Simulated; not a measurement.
Inside a calculation. Model: speciation in dilute and buffered hydrofluoric acid, oxide etch rate and bath loading. Computed by a small Python program that keeps every step. Command: `OMP_NUM_THREADS=1 python calculate.py 3120416 3120417 out.jsonl hfetch walk`. One thread of a shared host (Intel(R) Xeon(R) Processor @ 2.30GHz), about 0.01 s of CPU time with the checks. Intermediate numbers are printed to about 7 digits and carried at full precision; extremes and crossings named in words are read from the listed rows.

Concentrations stand for activities, NH4+ and Cl- are spectators, and water ionisation is neglected. H, F and HF2 denote the ions H+, F- and HF2-. The base temperature is 298 K.

Inputs (values chosen for the exercise, of the order of those for thermal oxide at room temperature):
```
quantity,value,unit
HF added,1.3,mol/L
NH4F added,0.83,mol/L
HCl added,0,mol/L
K1 = [H][F]/[HF],0.000731,mol/L
K2 = [HF2]/([HF][F]),3.95,L/mol
K3 = [H2F2]/[HF]^2,0,L/mol
rate constant of neutral HF k_a,12,nm L/(min mol)
rate constant of HF2 k_b,45,nm L/(min mol)
activation energy,0.32,eV
temperature error,1.1,K
oxide removed per wafer,7.6,nm
wafer diameter,15,cm
bath volume,5,L
wafers processed,2000,-
```

Constants: k_B = 8.617333262e-05 eV/K.

## One trial

Fluoride balance: [HF] + [F] + 2 [HF2] + 2 [H2F2] = HF added + NH4F added. Acid balance: [H] + [HF] + [HF2] + 2 [H2F2] = HF added + HCl added. For a trial [H], [HF] = [H][F]/K1, and the fluoride balance is a quadratic in [F]. Take pH = 3. The residual is the left side of the acid balance less the right.

[F] = 0.3477123 mol/L

[HF] = 0.4756666 mol/L

[HF2] = 0.6533106 mol/L

[H2F2] = 0 mol/L

residual = -0.1700228 mol/L

The residual is negative, so the pH lies below 3.

## Bisection in pH

Ten halvings of the interval from -1 to 7; a positive residual moves the lower end up.

Steps:
```
step,low,high,trial pH,residual (mol/L)
1,-1.000000,7.00000,3.000000,-1.700228e-01
2,-1.000000,3.00000,1.000000,8.111446e-01
3,1.000000,3.00000,2.000000,3.331535e-01
4,2.000000,3.00000,2.500000,7.349916e-02
5,2.500000,3.00000,2.750000,-5.028539e-02
6,2.500000,2.75000,2.625000,1.101224e-02
7,2.625000,2.75000,2.687500,-1.977864e-02
8,2.625000,2.68750,2.656250,-4.419867e-03
9,2.625000,2.65625,2.640625,3.286902e-03
10,2.640625,2.65625,2.648438,-5.687899e-04
```

## Equilibrium

The root is refined to 1e-13 in pH = -log10 [H].

pH = 2.647284

[F] = 0.2236067 mol/L

[HF] = 0.6891011 mol/L

[HF2] = 0.6086461 mol/L

[H2F2] = 0 mol/L

The largest share of the fluorine, 57 %, is in HF2-. Caution: at ionic strengths above about 0.5 mol/L activities differ much from concentrations, so pH and rates are only indicative.

## Etch rate

Rate = k_a ([HF] + 2 [H2F2]) + k_b [HF2], an empirical two-term form. Time = oxide/rate; a temperature error changes the rate by exp((E_a/k_B)(1/298 - 1/(298 + error))) - 1.

etch rate = 35.65829 nm/min

share of HF2 in the rate = 76.80984 %

etch time = 12.78805 s

rate change from the temperature error = 4.689501 %

## Trading HF for NH4F at fixed fluoride

Total fluoride is held at HF + NH4F added, without HCl; x is the share added as HF.

Against x:
```
x,pH,[F] (mol/L),[HF] (mol/L),[HF2] (mol/L),rate (nm/min)
0.05,5.329723,1.929362,0.012353,0.0941423,4.38464
0.15,4.667407,1.536243,0.045200,0.2742788,12.88494
0.30,4.011904,0.983037,0.130842,0.5080603,24.43282
0.40,3.584855,0.662111,0.235591,0.6161492,30.55380
0.50,3.137634,0.408603,0.407146,0.6571257,34.45641
0.60,2.692032,0.237037,0.658973,0.6169948,35.67244
0.75,2.067809,0.097912,1.145803,0.4431424,33.69105
0.90,1.433668,0.033004,1.663321,0.2168375,29.71754
1.00,0.958919,0.012788,1.922946,0.0971331,27.44634
```

[HF2] is largest at x = 0.5 and the rate at x = 0.6 among these rows; HF2 needs both HF and F. At its best the mixture etches 1.30 times as fast as HF alone.

## Bath loading

Loading: SiO2 + 6 HF -> 2 H + SiF6(2-) + 2 H2O. With y mol/L of oxide dissolved, 6 y of fluoride is bound and 4 y of acid is used up: the balances use fluoride - 6 y and acid - 4 y. y = wafers x area x thickness x 0.03745 mol/cm^3/volume, one face of each wafer.

oxide dissolved y = 2.011860 mmol/L

pH after loading = 2.649668

rate after loading = 35.43230 nm/min

change of the rate = -0.6337584 %

Checks made by the program: charge balance [H] + [NH4] = [F] + [HF2] + [Cl] (relative difference below 1e-10).
